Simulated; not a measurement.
# From one set of inputs to another, one input at a time

Model: silicon, its oxide and volatile SiO: active and passive oxidation, oxide removal in vacuum and hydrogen. Computed by a small Python program. Command: `OMP_NUM_THREADS=1 python calculate.py 3007570 3007571 out.jsonl sioeq ladder`. One thread of a shared host (Intel(R) Xeon(R) Processor @ 2.30GHz), about 0.01 s of CPU time with the checks.

Ideal gases, pure solids, standard pressure 1e5 Pa; N_Si = 49.9 atoms/nm^3, N_ox = 22.1 SiO2/nm^3, masses SiO 44.085 u and O2 31.998 u.

The inputs printed are set A. Inputs not listed in the table keep their values of set A, so the rows need not describe a real material.

Inputs (values chosen for the exercise, modelled on the Si-O-H system):
```
quantity                                            value       unit
dH of Si + SiO2 -> 2 SiO(g)                         682.8     kJ/mol
dS of Si + SiO2 -> 2 SiO(g)                           334  J/(mol K)
temperature T                                        1030          K
total pressure p                                     5000         Pa
oxidant fraction y                                   0.66        ppm
gas diffusivity of the oxidant at 273 K and 1e5 Pa   0.77     cm^2/s
diffusivity ratio D(SiO)/D(oxidant)                  0.71          -
boundary layer delta                                 0.95         cm
```

Ambient: H2O in hydrogen.

Constants: R = 8.314462618 J/(mol K); k_B = 1.380649e-23 J/K.

Method:
- At the Si/SiO2 contact p_eq(SiO) = 1e5 Pa x exp[-(dH - T dS)/(2 R T)].
- Wagner's model: across one boundary layer the oxidant flows in and SiO out, Si + H2O -> SiO + H2, so p_SiO(surface) = p_ox/ratio of diffusivities. Oxide forms when this reaches p_eq: p_c = [D(SiO)/D(ox)] p_eq. D = D0 (T/273)^1.75 (1e5/p); etch rate when active = D p_ox/(delta k_B T N_Si). The oxidant pressure at the surface is taken as zero.
- p_ox = y p.

Each row keeps all changes above it; columns: (1) input moved; (2) from; (3) to; (4) critical pressure p_c (Pa); (5) etch rate at min(p_ox, p_c) (nm/min); (6) temperature above which the surface stays bare (K):
```
(1)                                                            (2)    (3)         (4)         (5)     (6)
set A                                                            -      -  1.8244e-04  2.5540e-02  1110.7
boundary layer delta (cm)                                     0.95   0.97  1.8244e-04  2.5013e-02  1110.7
oxidant fraction y (ppm)                                      0.66     23  1.8244e-04  2.5013e-02  1228.7
temperature T (K)                                             1030   1310  9.1545e-01  1.8884e+01  1228.7
gas diffusivity of the oxidant at 273 K and 1e5 Pa (cm^2/s)   0.77   0.79  9.1545e-01  1.9374e+01  1228.7
dH of Si + SiO2 -> 2 SiO(g) (kJ/mol)                         682.8  695.9  5.0172e-01  1.9374e+01  1252.3
dS of Si + SiO2 -> 2 SiO(g) (J/(mol K))                        334    331  4.1890e-01  1.9374e+01  1259.1
diffusivity ratio D(SiO)/D(oxidant)                           0.71   0.75  4.4250e-01  1.9374e+01  1257.0
```

Critical pressure p_c goes from 1.82e-4 to 0.443, a factor 2430 in all. The largest single move comes from temperature T (a factor 5020). Etch rate at min(p_ox, p_c) goes from 0.0255 to 19.4, a factor 759 in all. The largest single move comes from temperature T (a factor 755). Temperature above which the surface stays bare goes from 1110 to 1260, a factor 1.13 in all. The largest single move comes from oxidant fraction y (a factor 1.11). The single moves hold for this order of the switches; the total does not depend on the order.

Extremes, crossings and ranges named in words are read from the listed rows.
